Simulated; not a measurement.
# From one set of inputs to another, one input at a time

Model: silicon, its oxide and volatile SiO: active and passive oxidation, oxide removal in vacuum and hydrogen. Computed by a small Python program. Command: `OMP_NUM_THREADS=1 python calculate.py 3029574 3029575 out.jsonl sioeq ladder`. One thread of a shared host (Intel(R) Xeon(R) Processor @ 2.30GHz), about 0.01 s of CPU time with the checks.

Ideal gases, pure solids, standard pressure 1e5 Pa; N_Si = 49.9 atoms/nm^3, N_ox = 22.1 SiO2/nm^3, masses SiO 44.085 u and O2 31.998 u.

The inputs printed are set A. Inputs not listed in the table keep their values of set A, so the rows need not describe a real material.

Inputs (values chosen for the exercise, modelled on the Si-O-H system):
```
quantity                                            value       unit
dH of Si + SiO2 -> 2 SiO(g)                           683     kJ/mol
dS of Si + SiO2 -> 2 SiO(g)                           334  J/(mol K)
temperature T                                        1450          K
total pressure p                                     1000         Pa
oxidant fraction y                                   0.05        ppm
gas diffusivity of the oxidant at 273 K and 1e5 Pa    0.8     cm^2/s
diffusivity ratio D(SiO)/D(oxidant)                  0.55          -
boundary layer delta                                  1.4         cm
```

Ambient: H2O in hydrogen.

Constants: R = 8.314462618 J/(mol K); k_B = 1.380649e-23 J/K.

Method:
- At the Si/SiO2 contact p_eq(SiO) = 1e5 Pa x exp[-(dH - T dS)/(2 R T)].
- Wagner's model: across one boundary layer the oxidant flows in and SiO out, Si + H2O -> SiO + H2, so p_SiO(surface) = p_ox/ratio of diffusivities. Oxide forms when this reaches p_eq: p_c = [D(SiO)/D(ox)] p_eq. D = D0 (T/273)^1.75 (1e5/p); etch rate when active = D p_ox/(delta k_B T N_Si). The oxidant pressure at the surface is taken as zero.
- p_ox = y p.

Each row keeps all changes above it:
```
input moved                                                  from      to  critical pressure p_c (Pa)  temperature above which the surface stays bare (K)    p_ox/p_c
set A                                                           -       -                      14.503                                              1004.1  3.4476e-06
boundary layer delta (cm)                                     1.4     1.6                      14.503                                              1004.1  3.4476e-06
gas diffusivity of the oxidant at 273 K and 1e5 Pa (cm^2/s)   0.8    0.82                      14.503                                              1004.1  3.4476e-06
dS of Si + SiO2 -> 2 SiO(g) (J/(mol K))                       334     330                      11.402                                              1010.1  4.3851e-06
temperature T (K)                                            1450    1410                       5.105                                              1010.1  9.7942e-06
oxidant fraction y (ppm)                                     0.05    0.16                       5.105                                              1039.8  3.1341e-05
total pressure p (Pa)                                        1000  100000                       5.105                                              1177.0  3.1341e-03
diffusivity ratio D(SiO)/D(oxidant)                          0.55    0.61                       5.662                                              1173.6  2.8259e-03
```

Critical pressure p_c goes from 14.5 to 5.66, a factor 0.390 in all. The largest single move comes from temperature T (a factor 0.448), and diffusivity ratio D(SiO)/D(oxidant) works against it (a factor 1.11). Temperature above which the surface stays bare goes from 1000 to 1170, a factor 1.17 in all. The largest single move comes from total pressure p (a factor 1.13). p_ox/p_c goes from 3.45e-6 to 0.00283, a factor 820 in all. The largest single move comes from total pressure p (a factor 100). The single moves hold for this order of the switches; the total does not depend on the order.

Extremes, crossings and ranges named in words are read from the listed rows.
